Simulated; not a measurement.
p-channel MOS with a buried SiGe layer: buried and surface channels: one step of the calculation.

Gate, insulator, undoped silicon cap (tc), undoped SiGe layer (tw), n-type body with full ionisation. One permittivity for all semiconductor layers. u is the upward band bending at the top of the SiGe layer, where the buried holes p2 sit as a sheet; the surface holes p1 sit at the insulator. Each sheet is one two-dimensional band: p = D Vt ln(1 + exp(eta)), D = m m0 q/(pi hbar^2). E0 = Eg - Vt ln(Nc/Nd) is the height of the Fermi level above the valence edge in the neutral body. Cox = eps0 eox/tox.

Task. New u. Depletion below the SiGe: u - Vt = q Nd W^2/(2 eps0 eps_r) + q Nd W tw/(eps0 eps_r); N_dep = Nd W; eta2 = (u + kv x - Eq - E0)/Vt; us = u + q (N_dep + p2) tc/(eps0 eps_r); eta1 = (us - Eq - E0)/Vt; Vg = Vfb - us - q (N_dep + p1 + p2)/Cox. Newton step u(new) = u - (Vg(u) - Vg)/s, s = dVg/du by central differences over 1e-6 V.

Inputs (values chosen for the exercise); band and dielectric values close to those of silicon:
- T = 350 K (temperature)
- Eg = 1.13 eV (band gap)
- eps_r = 11.7 (relative permittivity)
- Nc = 3.58e19 cm^-3 (conduction-band density of states at T)
- eox = 3.9 (relative permittivity of the gate insulator (close to silicon dioxide))
- tox = 1.5 nm (insulator thickness)
- Nd = 1.4e18 cm^-3 (donor density of the body below the channel)
- Vfb = 0.05 V (flat-band voltage)
- x = 0.27 (germanium fraction of the buried layer)
- kv = 0.72 eV (valence-band offset per unit of x)
- tc = 1.6 nm (silicon cap thickness)
- tw = 5 nm (thickness of the SiGe layer)
- m1 = 0.52 m0 (density-of-states mass of holes at the surface)
- m2 = 0.39 m0 (density-of-states mass of holes in the SiGe)
- Eq = 0.03 eV (quantisation energy, taken equal in both channels)
- Vg = -1.85 V (gate voltage)

Constants: q = 1.602176634e-19 C, kB = 1.380649e-23 J/K, hbar = 1.054571817e-34 J s, m0 = 9.1093837015e-31 kg, Vt = kB T/q, eps0 = 8.8541878128e-14 F/cm where lengths are in cm. Results are converted to the units shown.

u at the start = 0.94 V

Wanted: W; N_dep; p2; us; p1; Vg(u); s; u after iteration 1.

Result.

W = 24.42 nm
N_dep = 3.418e12 cm^-2
p2 = 1.219e13 cm^-2
us = 1.326 V
p1 = 5.733e13 cm^-2
Vg(u) = -6.352 V
s = -87.06
u after iteration 1 = 0.8883 V

Range of the model: Fixed quantisation energies and sheet charges are rough: real levels rise with the field, and thin caps let the two channels merge.

Computed by a small program: `OMP_NUM_THREADS=1 python calculate.py 2042149 2042150 out.jsonl`, one thread of a shared Intel Xeon 2.30GHz, about 0.03 s for the whole run.
